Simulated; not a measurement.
# Interface traps by the conductance method, one level: two studies

MOS capacitor on an n-type substrate; psi is the band bending, negative in depletion; only majority carriers are counted. The traps exchange electrons with the conduction band; their admittance lies in parallel with Cd, and that pair in series with Cox and Rs. w = 2 pi f.

Parameters, values chosen for the exercise; band and dielectric values close to those of In0.53Ga0.47As:
```
symbol    value      unit                               meaning
T           300         K                           temperature
eps_r        14                           relative permittivity
Nd       8.8e15     cm^-3                         donor density
EOT         3.9        nm            equivalent oxide thickness
ps       -0.323         V                      band bending psi
sn      3.4e-16      cm^2   capture cross-section for electrons
vth       5.9e7      cm/s                      thermal velocity
Nt         8e10     cm^-2                  density of the level
Rs        0.077  ohm cm^2          series resistance times area
ft         0.33            occupation of the level at this bias
```

Constants: q = 1.602176634e-19 C, kB = 1.380649e-23 J/K, Vt = kB T/q, eps0 = 8.8541878128e-14 F/cm where lengths are in cm. Results are converted to the units shown.

Each table varies one quantity; the others keep the values above.

## Sensitivity to the trap density

At the peak frequency, f = 319.12 Hz. Cox = 3.9 eps0/EOT, LD = sqrt(eps0 eps_r Vt/(q Nd)), u = psi/Vt, Cd = (eps0 eps_r/(sqrt(2) LD)) |exp(u) - 1|/sqrt(exp(u) - u - 1); ns = Nd exp(u); tau = ft/(sn vth ns), Cit = q Nt ft (1 - ft)/Vt. With x = w tau: Gp/w = Cit x/(1 + x^2), Cp = Cd + Cit/(1 + x^2). Z = Rs + 1/(i w Cox) + 1/(Gp + i w Cp); the bridge reads 1/Z = Gm + i w Cm. Ignoring Rs: Gp/w = w Cox^2 Gm/[Gm^2 + w^2 (Cox - Cm)^2].

Result of one run:
```
Nt (cm^-2)	Cit/Cox	Gp/w (nF/cm^2)	Cm (nF/cm^2)	Gm/w (nF/cm^2)
1.3e10	0.020119	8.9067	59.006	7.7604
```

What becomes of these results when the density of the level Nt is changed from 1.3e10 to 1.8e11 cm^-2, all else the same?

Result of the changed run:
```
Nt (cm^-2)	Cit/Cox	Gp/w (nF/cm^2)	Cm (nF/cm^2)	Gm/w (nF/cm^2)
1.8e11	0.27857	123.32	157.69	84.432
```

The whole series:
```
Nt (cm^-2)	Cit/Cox	Gp/w (nF/cm^2)	Cm (nF/cm^2)	Gm/w (nF/cm^2)
2.4e9	0.0037142	1.6443	52.559	1.4553
5.6e9	0.0086665	3.8367	54.506	3.3794
1.3e10	0.020119	8.9067	59.006	7.7604
3.2e10	0.049523	21.924	70.546	18.580
7.5e10	0.11607	51.385	96.479	40.908
1.8e11	0.27857	123.32	157.69	84.432
4.2e11	0.64999	287.76	279.97	141.95
9.9e11	1.5321	678.28	473.28	172.80
2.3e12	3.5595	1575.8	661.57	140.28
```

Gp/w is proportional to Nt, while the reading Gm/w goes from 1.46 through a maximum of 173 (at Nt = 9.9e11 among the rows listed) to 140 nF/cm^2, as Nt^(0.99) between the first two rows and Nt^(-0.25) between the last two. Once Cit exceeds Cox the oxide limits the signal, and the extraction rests on the small difference Cox - Cm.

## Admittance against frequency

Same model as above.

Admittance against frequency:
```
f (Hz)	x	Gp/w (nF/cm^2)	Cp (nF/cm^2)	Cm (nF/cm^2)	Gm/w (nF/cm^2)	extracted Gp/w (nF/cm^2)
9.6	0.03008	3.295	163.8	138.2	2.347	3.295
21	0.06581	7.183	163.4	138.0	5.119	7.183
44	0.1379	14.83	161.8	137.0	10.60	14.83
94	0.2946	29.71	155.1	132.6	21.50	29.71
200	0.6267	49.33	132.9	117.4	37.20	49.33
430	1.347	52.46	93.16	86.59	42.83	52.46
930	2.914	33.65	65.78	62.26	29.12	33.65
2000	6.267	17.06	56.95	53.78	15.06	17.06
4200	13.16	8.281	54.86	51.72	7.348	8.287
9100	28.52	3.840	54.36	51.23	3.420	3.852
19000	59.54	1.841	54.26	51.13	1.658	1.868
```

Gp/w goes from 3.29 through a maximum of 52.5 (at f = 430 Hz among the rows listed) to 1.84 nF/cm^2; the exact peak is 54.8 nF/cm^2 at 319 Hz. Cp falls from 164 towards Cd = 54.2 nF/cm^2 as the traps cease to follow. Among the rows the measured Gm/w is largest at 430 Hz.

Range of the model: In a narrow-gap semiconductor minority carriers respond as well once the bending nears the inversion point; they are left out.

Numbers from a small program (`OMP_NUM_THREADS=1 python calculate.py 2030128 2030129 out.jsonl`; about 0.01 s on one thread of a shared Intel Xeon 2.30GHz).
